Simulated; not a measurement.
# From one set of inputs to another, one input at a time

Model: transient enhanced diffusion after implantation: plus-n interstitials, dissolving clusters and loss to the surface. Computed by a small Python program. Command: `OMP_NUM_THREADS=1 python calculate.py 3014543 3014544 out.jsonl ted ladder`. One thread of a shared host (Intel(R) Xeon(R) Processor @ 2.30GHz), about 0.02 s of CPU time with the checks.

The implant leaves n Q interstitials in clusters at depth R_p. While clusters last they hold the free interstitials at a supersaturation S = C_I/C_I*; interstitials drain to the surface, and the part f_I of the dopant diffusion that uses interstitials speeds up in proportion to S.

The inputs printed are set A. Set A is modelled on boron in silicon; the values taken over come from a set modelled on phosphorus in silicon. Inputs not listed in the table keep their values of set A, so the rows need not describe a real material.

Inputs (values chosen for the exercise, modelled on boron in silicon):
```
quantity                                        value      unit
dopant prefactor D0                                 1    cm^2/s
dopant activation energy E                       3.52        eV
interstitial share f_I of the diffusion          0.95         -
prefactor of D_I C_I*                         1.5e+26  1/(cm s)
activation energy of D_I C_I*                    4.99        eV
prefactor S0 of the supersaturation           5.3e-05         -
energy E_S of the supersaturation                1.74        eV
implant dose Q                                2.2e+13    1/cm^2
interstitials kept per ion n                        2         -
depth of the damage R_p                            30        nm
surface recombination length L_s                  8.2        nm
starting width of the dopant profile sigma_0       12        nm
anneal (peak) temperature T                      1100         C
ramp rate                                         100       C/s
```

Anneal: spike.

Constants: k_B = 8.617333262e-05 eV/K.

Method:
- D* = D0 exp(-E/(k_B T)); D_I C_I* = P0 exp(-E_I/(k_B T)); S = 1 + S0 exp(E_S/(k_B T)); flux to the surface J = D_I C_I* (S - 1)/(R_p + L_s); D/D* = f_I S + (1 - f_I)/S, taking vacancies as depleted to 1/S. 1 nm = 1e-7 cm.
- Temperatures in kelvin are T(C) + 273.15.
- The clusters last tau = n Q/J. If they dissolve fully at this T, the extra budget is (D/D* - 1) D* tau.
- Spike: T rises from 600 C to the peak at the ramp rate and falls back at a third of that rate, without hold. Trapezoid rule with 4000 equal temperature steps each way. Integrate dN/dt = -J while N > 0 from N = n Q, and d(Dt)/dt = D* (D/D*) while N > 0, D* afterwards; sigma^2 = sigma_0^2 + 2 (Dt).

Each row keeps all changes above it:
```
input moved                                                                                                            from             to  budget (Dt) with the transient (cm^2)  extra budget if complete (cm^2)  enhancement D/D*
set A                                                                                                                     -              -                              2.045e-12                        2.644e-13               123
prefactor of D_I C_I* (1/(cm s)) and activation energy of D_I C_I* (eV)                                       1.5e+26, 4.99   1.9e+26, 4.9                              1.165e-12                        9.755e-14               123
starting width of the dopant profile sigma_0 (nm)                                                                        12             29                              1.165e-12                        9.755e-14               123
dopant prefactor D0 (cm^2/s) and dopant activation energy E (eV) and interstitial share f_I of the diffusion  1, 3.52, 0.95  4.72, 3.69, 1                              1.062e-12                        1.153e-13               130
surface recombination length L_s (nm)                                                                                   8.2            5.9                              1.029e-12                        1.083e-13               130
ramp rate (C/s)                                                                                                         100            250                              6.684e-13                        1.083e-13               130
anneal (peak) temperature T (C)                                                                                        1100            925                              6.333e-13                        4.823e-13              1106
depth of the damage R_p (nm)                                                                                             30             52                              1.045e-12                        7.779e-13              1106
```

Where does the difference come from?

Budget (Dt) with the transient goes from 2.04e-12 to 1.04e-12, a factor 0.511 in all. The largest single move comes from prefactor of D_I C_I* with activation energy of D_I C_I* (a factor 0.570), and depth of the damage R_p works against it (a factor 1.65). Extra budget if complete goes from 2.64e-13 to 7.78e-13, a factor 2.94 in all. The largest single move comes from anneal (peak) temperature T (a factor 4.45), and prefactor of D_I C_I* with activation energy of D_I C_I* works against it (a factor 0.369). Enhancement D/D* goes from 123 to 1110, a factor 8.96 in all. The largest single move comes from anneal (peak) temperature T (a factor 8.51). The single moves hold for this order of the switches; the total does not depend on the order.

Caution (all rows): a constant S is a simplification: real clusters ripen, so S falls during the anneal; extrinsic diffusion, dopant clustering and the effect of the surface on the dopant profile are ignored.

Extremes, crossings and ranges named in words are read from the listed rows.
